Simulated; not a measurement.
Worked calculation: liquidus of a compound AB in a simple-solution melt, liquid-phase epitaxy and vapour pressures. Computed by a small Python program that keeps every step. Command: `OMP_NUM_THREADS=1 python calculate.py 3031073 3031074 out.jsonl liq35 walk`. One thread of a shared host (Intel(R) Xeon(R) Processor @ 2.30GHz), about 0.05 s of CPU time with the checks. Intermediate numbers are printed to about 7 digits and carried at full precision; extremes and crossings named in words are read from the listed rows.

x is the atom fraction of B in the melt. The melt is a simple solution: R T ln gamma_B = W (1 - x)^2, R T ln gamma_A = W x^2, W = a + b T. The solid AB is stoichiometric.

Inputs (values chosen for the exercise, modelled on GaP for the melt): melting point T_F = 1740 K; entropy of fusion S_F = 68.4 J/(mol K); interaction a = 12 kJ/mol; interaction slope b = -19.8 J/(mol K); saturation temperature T = 1192 K; step dT = 5.4 K; cooling rate c = 0.4 K/min; growth time t = 0.58 min; diffusivity in the melt D = 2.1e-05 cm^2/s; molar volume of the melt V_L = 11.9 cm^3/mol; lattice constant a0 = 5.451 angstrom; melt depth w = 7.6 mm; heat of evaporation of A = 248 kJ/mol; entropy of evaporation of A = 109 J/(mol K); heat of evaporation of B as (1/2) B2 = 65.7 kJ/mol; entropy of evaporation of B as (1/2) B2 = 60.4 J/(mol K).

Growth programme: step cooling.

Constants: R = 8.314462618 J/(mol K); N_A = 6.02214076e+23 1/mol; k_B = 8.617333262e-05 eV/K.

## Solubility on the A-rich side

Liquidus (Vieland): f(x) = R T ln[4 x (1 - x)] + 2 W (1/2 - x)^2 + S_F (T_F - T) = 0. Newton steps with f' = (1 - 2x)[R T/(x (1 - x)) - 2 W], from the dilute estimate x = (1/4) exp[-(S_F (T_F - T) + W/2)/(R T)]; stop below 1e-13; f under 1e-6 shown as 0.

W = -11.6016 kJ/mol

Newton steps:
```
step           x      f (J/mol)  f' (J/mol)
1     0.01022380   1.329516e+02    982104.3
2     0.01008843  -8.770795e-01    995120.0
3     0.01008931  -3.784315e-05    995034.1
4     0.01008931              0    995034.1
```

solubility x = 0.01008931

The dilute estimate is 1.013 of the root. An ideal melt (W = 0) would dissolve x = 0.0057; the B-rich branch lies at 1 - x.

## Slope of the liquidus

dx/dT = -(df/dT)/f', df/dT = R ln[4 x (1 - x)] + 2 b (1/2 - x)^2 - S_F, f' = (1 - 2x)[R T/(x (1 - x)) - 2 W]. Concentrations: C_L = x N_A/V_L in the melt, C_S = 4/a0^3 in the solid; m = dT/dC_L.

dx/dT = 1.052005e-04 1/K

C_L = 5.105819e+20 1/cm^3

C_S = 2.469627e+22 1/cm^3

slope m = 1.878357e-19 K cm^3

apparent heat of solution k_B T^2 d ln x/dT = 1.276679 eV

## Layer thickness

Semi-infinite melt (Hsieh): step d = 2 dT sqrt(D t/pi)/(C_S m); ramp d = (4/3) c sqrt(D/pi) t^(3/2)/(C_S m); supercooling is their sum. A melt of depth w can give at most w (undercooling)/(C_S m).

thickness d = 0.3550900 micrometre

largest thickness from this melt = 8.847035 micrometre

sqrt(D t)/w = 0.03557015

The layer uses 4 % of what the melt could give.

## Three programmes

The formulas are those given above.

Thickness (micrometre):
```
t (min)      step          ramp  supercooling  sqrt(D t) (mm)
0.2      0.208516  2.059418e-03      0.210575        0.158745
0.5      0.329693  8.140563e-03      0.337833        0.250998
1.0      0.466256  2.302499e-02      0.489281        0.354965
2.0      0.659386  6.512451e-02      0.724510        0.501996
5.0      1.042580  2.574272e-01      1.300007        0.793725
10.0     1.474431  7.281141e-01      2.202545        1.122497
20.0     2.085160  2.059418e+00      4.144578        1.587451
```

Step cooling goes as t^(1/2), ramp cooling as t^(3/2); they are equal at t = 3 dT/(2 c) = 20.3 min. The local exponent of their sum runs from 0.52 to 0.91. Rows with sqrt(D t) above about half the depth of 7.6 mm are overestimates.

## Vapour pressures and congruent evaporation

Over the A-rich liquidus: p_A = gamma_A (1 - x) exp(S_A/R - H_A/(R T)), p_B2 = [gamma_B x exp(S_B/R - H_B/(R T))]^2, in bar. Free evaporation is congruent while the A flux over this liquidus is at least the B flux; with A and B2 taken as equal in mass for the estimate, T_c solves p_A = 2 p_B2.

log10 p_A = -5.178389

log10 p_B2 = -4.436778

congruent temperature T_c = 981.2106 K

T is above T_c: in vacuum B leaves faster and droplets of A form unless a B flux is supplied.

## The liquidus

The formulas are those given above.

Solubility; ideal: W = 0; dilute: (1/4) exp[-(S_F (T_F - T) + W/2)/(R T)]:
```
T (K)             x         ideal        dilute  W (kJ/mol)
870    9.594511e-05  6.686355e-05  9.594920e-05     -5.2260
1009   1.036658e-03  6.453780e-04  1.037625e-03     -7.9782
1148   6.256058e-03  3.606618e-03  6.304430e-03    -10.7304
1288   2.523977e-02  1.413583e-02  2.617743e-02    -13.5024
1427   7.312996e-02  4.298980e-02  8.161538e-02    -16.2546
1566   1.663866e-01  1.129888e-01  2.079450e-01    -19.0068
1670   2.849640e-01  2.299730e-01  3.781202e-01    -21.0660
1723   3.936817e-01  3.603922e-01  4.987799e-01    -22.1154
```

x over the ideal value is 1.43 in the first row and 1.09 in the last, and lies between 1.09 and 1.79: W > 0 lowers the solubility and W < 0 raises it, by about exp(-W/(2 R T)) when dilute. The dilute form is within 5 % in 4 of the eight rows. Near T_F the liquidus closes as a parabola about x = 1/2.

Checks made by the program: x against bracketed root finding (relative difference below 1e-10).
